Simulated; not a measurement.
Scattering rates of a carrier in a spherical band by Fermi's golden rule. Changing the carrier energy E. Computed by a small Python program. Command: `OMP_NUM_THREADS=1 python calculate.py 3004291 3004292 out.jsonl scatter sweep`. One thread of a shared host (Intel(R) Xeon(R) Processor @ 2.30GHz), about 0.01 s of CPU time with the checks.

For isotropic or elastic processes the rate listed is the momentum relaxation rate; for polar optical scattering the out-scattering rate W and the momentum rate W (1 - (k'/k) <cos>) differ. Transfer to upper valleys is left out, so total rates above their minima (about 0.3 eV in GaAs) are too low.

Inputs (values chosen for the exercise, modelled on Ga2O3):
```
quantity                             value    unit
effective mass m                     0.276     m_0
static permittivity eps_s             10.2       -
high-frequency permittivity eps_inf    3.6       -
density rho                           5880  kg/m^3
sound velocity v_l                    6850     m/s
acoustic deformation potential D_A     6.7      eV
optical phonon energy hbar w          43.3     meV
ionised impurity density N_I         5e+16  1/cm^3
temperature T                          400       K
```

Crystal: polar. Band: parabolic. Impurity formula: Brooks-Herring. Further scattering: none.

Constants: m_0 = 9.1093837015e-31 kg; e = 1.602176634e-19 C; hbar = 1.054571817e-34 J s; k_B = 8.617333262e-05 eV/K; eps_0 = 8.8541878128e-12 F/m; k_B = 1.380649e-23 J/K; hbar = 6.582119569e-16 eV s.

Method:
- Parabolic band: E = hbar^2 k^2/(2 m), speed v = hbar k/m, states per spin, volume and energy g(E) = m k/(2 pi^2 hbar^2). Masses are multiplied by m_0 and all formulas are in SI units.
- Phonon occupation N_q = 1/(exp(hbar w/(k_B T)) - 1).
- Debye screening by free carriers of density N_I: L_s = sqrt(eps_s eps_0 k_B T/(e^2 N_I)).
- Acoustic deformation potential (elastic, equipartition, absorption and emission together): 1/tau = 2 pi k_B T D_A^2 g(E)/(hbar rho v_l^2).
- Singly charged impurities, momentum relaxation: 1/tau = N_I e^4 m (1 + 2 alpha E) Phi/(8 pi (eps_s eps_0)^2 hbar^3 k^3), with alpha = 0 for a parabolic band.
- Brooks-Herring: Phi = ln(1 + b) - b/(1 + b), b = 4 k^2 L_s^2.
- Polar optical, unscreened: W = e^2 w (1/eps_inf - 1/eps_s) m (1 + 2 alpha E') ln|(k + k')/(k - k')| / (4 pi eps_0 hbar^2 k), times N_q for absorption (E' = E + hbar w) and N_q + 1 for emission (E' = E - hbar w > 0), with alpha = 0 for a parabolic band; mean cosine of the angle <cos> = (k^2 + k'^2)/(2 k k') - 1/ln|(k + k')/(k - k')|.
- Momentum rate of a polar process: W (1 - (k'/k) <cos>).
- Rates add: 1/tau_m is the sum, and the mean free path is v tau_m.

One run for each value; columns: (1) carrier energy E (meV); (2) acoustic rate (1/s); (3) ionised-impurity rate (1/s); (4) momentum relaxation time tau_m (fs); (5) speed v (m/s); (6) mean free path (nm):
```
(1)           (2)         (3)     (4)         (5)     (6)
5.0    2.9954e+11  1.5323e+13  22.783  7.9828e+04   1.819
8.3    3.8593e+11  8.3166e+12  27.474  1.0285e+05   2.826
14.0   5.0122e+11  4.3449e+12  31.604  1.3358e+05   4.222
23.0   6.4244e+11  2.3124e+12  35.071  1.7121e+05   6.005
39.0   8.3657e+11  1.1677e+12  38.799  2.2295e+05   8.650
65.0   1.0800e+12  5.9698e+11   6.621  2.8782e+05   1.906
110.0  1.4050e+12  2.9660e+11   7.379  3.7443e+05   2.763
180.0  1.7972e+12  1.5307e+11   9.220  4.7897e+05   4.416
300.0  2.3202e+12  7.6631e+10  11.914  6.1835e+05   7.367
500.0  2.9954e+12  3.8167e+10  15.374  7.9828e+05  12.273
```

What does the table show, and why?

Over the rows, acoustic rate (1/s) rises from 3.00e11 to 3.00e12 (exponent d ln y / d ln x about 0.50 throughout); ionised-impurity rate (1/s) falls from 1.53e13 to 3.82e10 (exponent d ln y / d ln x -1.2 between the first rows and -1.4 between the last); momentum relaxation time tau_m (fs) lies between 6.62 and 38.8 without a single trend. The exponent of acoustic rate stays at 0.50: the rate follows g(E), which grows as E^(1/2) in a parabolic band. Optical emission sets in at 43.3 meV.

Caution (rows 5.00, 8.30, 14.0, 23.0): k times the effective Bohr radius is below 1, so the Born approximation behind the Brooks-Herring rate is rough. Caution (rows 5.00, 8.30, 14.0, 23.0, 65.0, 110): hbar/tau is more than half the carrier energy, so the golden rule and a sharp energy lose their meaning.

Extremes, crossings and ranges named in words are read from the listed rows.
